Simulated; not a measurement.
Inputs raised by 5 %, one at a time: gas equilibrium in the Si-H-Cl system over solid silicon: deposition, etching and selectivity. Computed by a small Python program. Command: `OMP_NUM_THREADS=1 python calculate.py 3017674 3017675 out.jsonl sicl sens`. One thread of a shared host (Intel(R) Xeon(R) Processor @ 2.30GHz), about 0.4 s of CPU time with the checks.

Ideal gas over pure silicon; species H2, HCl, SiCl4, SiHCl3, SiH2Cl2, SiCl2; Cl2 and SiH4 are negligible. Pressures in bar.

Inputs (values chosen for the exercise, modelled on the Si-H-Cl system):

| quantity | value | unit |
|---|---|---|
| temperature T | 1170 | K |
| pressure p | 1 | bar |
| source per H2 in the feed y_s | 0.021 | - |
| HCl per H2 in the feed y_h | 0.056 | - |
| start: log10 p(HCl)/bar | -3 | - |
| largest number of steps | 60 | - |

Silicon source: SiHCl3.

dH of formation from Si, H2, Cl2 (kJ/mol): HCl -95.03, SiCl4 -660.5, SiHCl3 -499.8, SiH2Cl2 -324.4, SiCl2 -170.1

dS of formation (J/(mol K)): HCl 5.97, SiCl4 -127, SiHCl3 -101, SiH2Cl2 -91.2, SiCl2 35.9

Constants: R = 8.314462618 J/(mol K).

Method:
- Per H2: Cl = 3 y_s + y_h, H = 2 + 1 y_s + y_h, Si = y_s. Cl/H is conserved; Si/Cl is not.
- K_i = exp[-(dH_i - T dS_i)/(R T)]. Eliminating Cl2 with HCl, a species SiH_a Cl_c has p = K_i K_HCl^(-c) p(HCl)^c p(H2)^((a - c)/2) =: Q_i p(HCl)^c p(H2)^((a - c)/2).
- Two unknowns: for a trial p(HCl), p(H2) follows from the sum of pressures = p; the residual is r = log10[(sum c p)/(2 p(H2) + sum a p)] - log10(Cl/H), the sums running over all species with c chlorine and a hydrogen atoms, HCl included.
- Newton steps in log10 p(HCl) with a backward difference of 1e-6; where no p(H2) fits (a dash) the trial is lowered by 0.5 and later steps stay below it, by halving; the larger root for p(H2) is taken; stop at |r| < 1e-10.
- (Si/Cl) in equilibrium = sum of silicon species/(sum c p). Yield = 1 - (Si/Cl)eq/(Si/Cl)feed: positive for deposition, negative for etching. The feed is at the boundary when y_s/(Cl per H2) equals the equilibrium ratio.

Runs:

| input moved | from | to | Si/Cl in equilibrium | share of chlorine as HCl |
|---|---|---|---|---|
| base run | - | - | 0.26006 | 0.17724 |
| temperature T (K) | 1170 | 1228.5 | 0.24352 | 0.24253 |
| pressure p (bar) | 1 | 1.05 | 0.26103 | 0.17481 |
| source per H2 in the feed y_s | 0.021 | 0.02205 | 0.26075 | 0.17431 |
| HCl per H2 in the feed y_h | 0.056 | 0.0588 | 0.26065 | 0.17473 |

Exponents ln(y'/y) / ln(x'/x):

| input | Si/Cl in equilibrium | share of chlorine as HCl |
|---|---|---|
| temperature T | -1.346 | 6.428 |
| pressure p | 0.076 | -0.283 |
| source per H2 in the feed y_s | 0.054 | -0.341 |
| HCl per H2 in the feed y_h | 0.046 | -0.292 |

To which inputs is each result most sensitive?

Among the inputs moved here: Si/Cl in equilibrium answers most in size to temperature T (exponent -1.346), next to pressure p (+0.076). Share of chlorine as HCl answers most in size to temperature T (exponent +6.428), next to source per H2 in the feed y_s (-0.341).
